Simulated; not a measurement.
Image-sensor pixel with a pinned photodiode, signal and noise: two steps of the calculation.

A buried n layer between a heavily doped p+ surface layer and a p layer is emptied into a floating diffusion, read through a source follower with correlated double sampling (reset noise cancelled). One-dimensional abrupt junctions; no blooming, lag or crosstalk.

Parameters, values chosen for the exercise; material values close to those of silicon: temperature T = 313 K; relative permittivity of the semiconductor eps_r = 11.9; photodiode area A = 1.2 um^2; doping of the buried n layer Nn = 7.4e16 cm^-3; thickness of that layer a = 220 nm; doping of the p layer below Np = 2.1e15 cm^-3; built-in voltage Vb = 0.8 V; floating-diffusion capacitance Cf = 0.87 fF; usable swing of the floating diffusion dV = 0.8 V; source-follower gain As = 0.94; read noise at the output vn = 290 uV.

Constants: q = 1.602176634e-19 C, kB = 1.380649e-23 J/K, eps0 = 8.8541878128e-14 F/cm where lengths are in cm. Results are converted to the units shown.

Question 1. Pinning voltage and diode capacity. With k = 1 + Nn/Np, the two depletion regions meet at depth x = a sqrt(k)/(1 + sqrt(k)) from the p+ side; pinning voltage Vp = q Nn x^2/(2 eps0 eps_r) - Vb. Electrons in the diode at zero bias: Nn A [a - x0 (1 + 1/sqrt(k))], x0 = sqrt(2 eps0 eps_r Vb/(q Nn)).

Wanted: k; x; Vp; diode capacity.

Answer 1.

k = 36.24
x = 188.7 nm
Vp = 1.203 V
diode capacity = 7188 electrons

Question 2. Full well, conversion gain and read noise. Floating-diffusion limit Cf dV/q; full well FW is the smaller of the two; conversion gain CG = q As/Cf; read noise in electrons vn/CG. Reset noise sqrt(kB T Cf)/q is listed for comparison.

diode capacity = 7188.1219 electrons

Give: floating-diffusion limit; FW; CG; read noise; reset noise.

Answer 2.

floating-diffusion limit = 4344 electrons
FW = 4344 electrons
CG = 173.1 uV/electron
read noise = 1.675 electrons
reset noise = 12.10 electrons

The floating diffusion limits the full well.

Computed by a small program: `OMP_NUM_THREADS=1 python calculate.py 2630014 2630015 out.jsonl`, one thread of a shared Intel Xeon 2.30GHz, about 0.01 s for the whole run.
